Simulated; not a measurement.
Changing the time t: interstitial-substitutional diffusion of a fast metal impurity in a wafer (kick-out and dissociative mechanisms). Computed by a small Python program. Command: `OMP_NUM_THREADS=1 python calculate.py 3003371 3003372 out.jsonl kickout sweep`. One thread of a shared host (Intel(R) Xeon(R) Processor @ 2.30GHz), about 1 s of CPU time with the checks.

The metal moves as an interstitial A_i and dissolves on lattice sites either by kicking out a self-interstitial (A_i = A_s + I) or by filling a vacancy (A_i + V = A_s). With A_i at its solubility, local equilibrium and c = C_s/C_s*, self-interstitials and vacancies obey C_I/C_I* = 1/c and C_V/C_V* = c.

Inputs (values chosen for the exercise, loosely like those of gold in silicon):
```
quantity                            value      unit
prefactor of D_i C_i*             1.5e+21  1/(cm s)
energy of D_i C_i*                   2.98        eV
prefactor of D_I C_I*             1.3e+26  1/(cm s)
energy of D_I C_I*                   4.91        eV
prefactor of D_V C_V*             4.5e+22  1/(cm s)
energy of D_V C_V*                   4.14        eV
prefactor of the solubility C_s*  6.1e+22    1/cm^3
energy of C_s*                       1.76        eV
temperature T                         900         C
wafer thickness d                     300        um
```

Constants: k_B = 8.617333262e-05 eV/K.

Method:
- Each transport product and the solubility is prefactor x exp(-energy/(k_B T)). D_A = D_i C_i*/C_s*, D_K = D_I C_I*/C_s*, D_F = D_V C_V*/C_s*.
- Temperatures in kelvin are T(C) + 273.15.
- Pure kick-out: the centre rises as c_m = (2/d) sqrt(pi D_K t) while c_m is small. Pure dissociative or sink-rich cases give erfc profiles with depth 2 sqrt(D_F t) or 2 sqrt(D_A t). The short time that the interstitial metal needs to fill the wafer is neglected.
- In defect-free silicon dc/dt = d/dx [(D_K/c^2 + D_F) dc/dx], c = 1 at both faces.
- Numerical solution on half the wafer: 70 cells graded towards the face (edges at (d/2)(j/70)^2.5), flux = -gradient of the potential u = -D_K/c + D_F c, start c = 1e-4, stiff integration with tolerance 1e-6; results hold three digits (further zeros are padding). Metal per area = 2 C_s* x integral of c over the half wafer.

One run for each value:
```
time t (s)  centre value c, numerical  centre value c_m, closed form  metal dissolved per area (1/cm^2)
530                            0.0215                        0.02152                           2.53e+12
1700                           0.0385                        0.03854                           4.21e+12
5100                           0.0668                        0.06675                           6.75e+12
16000                          0.1180                        0.11824                           1.09e+13
50000                          0.2090                        0.20901                           1.71e+13
150000                         0.3610                        0.36202                           2.56e+13
480000                         0.6180                        0.64761                           3.69e+13
```

What does the table show, and why?

Over the rows, centre value c, numerical rises from 0.0215 to 0.618 (exponent d ln y / d ln x 0.50 between the first rows and 0.46 between the last); centre value c_m, closed form rises from 0.0215 to 0.648 (exponent d ln y / d ln x about 0.50 throughout); metal dissolved per area (1/cm^2) rises from 2.53e12 to 3.69e13 (exponent d ln y / d ln x 0.44 between the first rows and 0.31 between the last). The exponent of centre value c, numerical stays between 0.46 and 0.50, near 0.50: the kick-out law.

Caution (rows 480000): c_m is no longer small, and the square-root law is derived for small c_m only.

Extremes, crossings and ranges named in words are read from the listed rows.
